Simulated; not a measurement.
Changing the wafers processed: speciation in dilute and buffered hydrofluoric acid, oxide etch rate and bath loading. Computed by a small Python program. Command: `OMP_NUM_THREADS=1 python calculate.py 3120658 3120659 out.jsonl hfetch sweep`. One thread of a shared host (Intel(R) Xeon(R) Processor @ 2.30GHz), about 0.01 s of CPU time with the checks.

Concentrations stand for activities, NH4+ and Cl- are spectators, and water ionisation is neglected. H, F and HF2 denote the ions H+, F- and HF2-. The base temperature is 298 K.

Inputs (values chosen for the exercise, of the order of those for thermal oxide at room temperature):

| quantity | value | unit |
|---|---|---|
| HF added | 1.9 | mol/L |
| NH4F added | 0 | mol/L |
| HCl added | 0.65 | mol/L |
| K1 = [H][F]/[HF] | 0.000736 | mol/L |
| K2 = [HF2]/([HF][F]) | 4.53 | L/mol |
| K3 = [H2F2]/[HF]^2 | 0 | L/mol |
| rate constant of neutral HF k_a | 16 | nm L/(min mol) |
| rate constant of HF2 k_b | 48 | nm L/(min mol) |
| activation energy | 0.34 | eV |
| temperature error | 0.7 | K |
| oxide removed per wafer | 31 | nm |
| wafer diameter | 15 | cm |
| bath volume | 20 | L |

Constants: k_B = 8.617333262e-05 eV/K.

Method:
- Fluoride balance: [HF] + [F] + 2 [HF2] + 2 [H2F2] = HF added + NH4F added. Acid balance: [H] + [HF] + [HF2] + 2 [H2F2] = HF added + HCl added. For a trial [H], [HF] = [H][F]/K1, and the fluoride balance is a quadratic in [F].
- The root is refined to 1e-13 in pH = -log10 [H].
- Rate = k_a ([HF] + 2 [H2F2]) + k_b [HF2], an empirical two-term form.
- Time = oxide/rate; a temperature error changes the rate by exp((E_a/k_B)(1/298 - 1/(298 + error))) - 1.
- Loading: SiO2 + 6 HF -> 2 H + SiF6(2-) + 2 H2O. With y mol/L of oxide dissolved, 6 y of fluoride is bound and 4 y of acid is used up: the balances use fluoride - 6 y and acid - 4 y. y = wafers x area x thickness x 0.03745 mol/cm^3/volume, one face of each wafer.

One run for each value:

| wafers processed | change of the rate (%) | pH after loading | oxide dissolved y (mmol/L) |
|---|---|---|---|
| 10 | -3.2891e-03 | 0.17434 | 1.0258e-02 |
| 30 | -9.8672e-03 | 0.17431 | 3.0774e-02 |
| 100 | -3.2890e-02 | 0.17423 | 1.0258e-01 |
| 300 | -9.8670e-02 | 0.17398 | 3.0774e-01 |
| 1000 | -3.2888e-01 | 0.17313 | 1.0258e+00 |
| 3000 | -9.8647e-01 | 0.17070 | 3.0774e+00 |
| 10000 | -3.2863e+00 | 0.16227 | 1.0258e+01 |

What does the table show?

Over the rows, change of the rate (%) falls from -0.00329 to -3.29 (exponent d ln y / d ln x about 1.00 throughout); pH after loading falls from 0.174 to 0.162; oxide dissolved y (mmol/L) rises from 0.0103 to 10.3 (exponent d ln y / d ln x about 1.0 throughout).

Caution (all rows): at ionic strengths above about 0.5 mol/L activities differ much from concentrations, so pH and rates are only indicative.
